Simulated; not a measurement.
Inside a calculation. Model: speciation in dilute and buffered hydrofluoric acid, oxide etch rate and bath loading. Computed by a small Python program that keeps every step. Command: `OMP_NUM_THREADS=1 python calculate.py 3120620 3120621 out.jsonl hfetch walk`. One thread of a shared host (Intel(R) Xeon(R) Processor @ 2.30GHz), about 0.01 s of CPU time with the checks. Intermediate numbers are printed to about 6 digits and carried at full precision; extremes and crossings named in words are read from the listed rows.

Concentrations stand for activities, NH4+ and Cl- are spectators, and water ionisation is neglected. H, F and HF2 denote the ions H+, F- and HF2-. The base temperature is 298 K.

Inputs (values chosen for the exercise, of the order of those for thermal oxide at room temperature):

| quantity | value | unit |
|---|---|---|
| HF added | 1.1 | mol/L |
| NH4F added | 0 | mol/L |
| HCl added | 0 | mol/L |
| K1 = [H][F]/[HF] | 0.000683 | mol/L |
| K2 = [HF2]/([HF][F]) | 4.06 | L/mol |
| K3 = [H2F2]/[HF]^2 | 2.6 | L/mol |
| rate constant of neutral HF k_a | 17 | nm L/(min mol) |
| rate constant of HF2 k_b | 60 | nm L/(min mol) |
| activation energy | 0.41 | eV |
| temperature error | 1.8 | K |
| oxide removed per wafer | 5.2 | nm |
| wafer diameter | 15 | cm |
| bath volume | 20 | L |
| wafers processed | 200 | - |

Constants: k_B = 8.617333262e-05 eV/K.

## One trial

Fluoride balance: [HF] + [F] + 2 [HF2] + 2 [H2F2] = HF added + NH4F added. Acid balance: [H] + [HF] + [HF2] + 2 [H2F2] = HF added + HCl added. For a trial [H], [HF] = [H][F]/K1, and the fluoride balance is a quadratic in [F]. Take pH = 3. The residual is the left side of the acid balance less the right.

[F] = 0.171487 mol/L

[HF] = 0.251079 mol/L

[HF2] = 0.174811 mol/L

[H2F2] = 0.163906 mol/L

residual = -0.345298 mol/L

The residual is negative, so the pH lies below 3.

## Bisection in pH

Ten halvings of the interval from -1 to 7; a positive residual moves the lower end up.

Steps:

| step | low | high | trial pH | residual (mol/L) |
|---|---|---|---|---|
| 1 | -1.00000 | 7.000000 | 3.00000 | -3.45298e-01 |
| 2 | -1.00000 | 3.000000 | 1.00000 | 9.36320e-02 |
| 3 | 1.00000 | 3.000000 | 2.00000 | -4.89630e-02 |
| 4 | 1.00000 | 2.000000 | 1.50000 | 1.18669e-02 |
| 5 | 1.50000 | 2.000000 | 1.75000 | -1.66095e-02 |
| 6 | 1.50000 | 1.750000 | 1.62500 | -2.39048e-03 |
| 7 | 1.50000 | 1.625000 | 1.56250 | 4.66769e-03 |
| 8 | 1.56250 | 1.625000 | 1.59375 | 1.12938e-03 |
| 9 | 1.59375 | 1.625000 | 1.60938 | -6.31826e-04 |
| 10 | 1.59375 | 1.609375 | 1.60156 | 2.48331e-04 |

## Equilibrium

The root is refined to 1e-13 in pH = -log10 [H].

pH = 1.60377

[F] = 0.0100251 mol/L

[HF] = 0.365511 mol/L

[HF2] = 0.0148769 mol/L

[H2F2] = 0.347355 mol/L

The largest share of the fluorine, 63 %, is in the dimer.

## Etch rate

Rate = k_a ([HF] + 2 [H2F2]) + k_b [HF2], an empirical two-term form. Time = oxide/rate; a temperature error changes the rate by exp((E_a/k_B)(1/298 - 1/(298 + error))) - 1.

etch rate = 18.9164 nm/min

share of HF2 in the rate = 4.71875 %

etch time = 16.4936 s

rate change from the temperature error = 10.0605 %

## Trading HF for NH4F at fixed fluoride

Total fluoride is held at HF + NH4F added, without HCl; x is the share added as HF.

Against x:

| x | pH | [F] (mol/L) | [HF] (mol/L) | [HF2] (mol/L) | rate (nm/min) |
|---|---|---|---|---|---|
| 0.05 | 5.13524 | 1.00135 | 0.010738 | 0.043655 | 2.8120 |
| 0.15 | 4.51138 | 0.81377 | 0.036703 | 0.121262 | 8.0187 |
| 0.30 | 3.97686 | 0.56790 | 0.087698 | 0.202204 | 14.3030 |
| 0.40 | 3.69521 | 0.43416 | 0.128239 | 0.226044 | 17.1965 |
| 0.50 | 3.44318 | 0.32461 | 0.171299 | 0.225755 | 19.0513 |
| 0.60 | 3.20576 | 0.23545 | 0.214639 | 0.205176 | 20.0320 |
| 0.75 | 2.83674 | 0.13005 | 0.277295 | 0.146409 | 20.2958 |
| 0.90 | 2.32693 | 0.04859 | 0.335134 | 0.066118 | 19.5930 |
| 1.00 | 1.60377 | 0.01003 | 0.365511 | 0.014877 | 18.9164 |

[HF2] is largest at x = 0.4 and the rate at x = 0.75 among these rows; HF2 needs both HF and F. At its best the mixture etches 1.07 times as fast as HF alone.

## Bath loading

Loading: SiO2 + 6 HF -> 2 H + SiF6(2-) + 2 H2O. With y mol/L of oxide dissolved, 6 y of fluoride is bound and 4 y of acid is used up: the balances use fluoride - 6 y and acid - 4 y. y = wafers x area x thickness x 0.03745 mol/cm^3/volume, one face of each wafer.

oxide dissolved y = 0.0344134 mmol/L

pH after loading = 1.60320

rate after loading = 18.9125 nm/min

change of the rate = -0.0203280 %

Checks made by the program: charge balance [H] + [NH4] = [F] + [HF2] + [Cl] (relative difference below 1e-10).
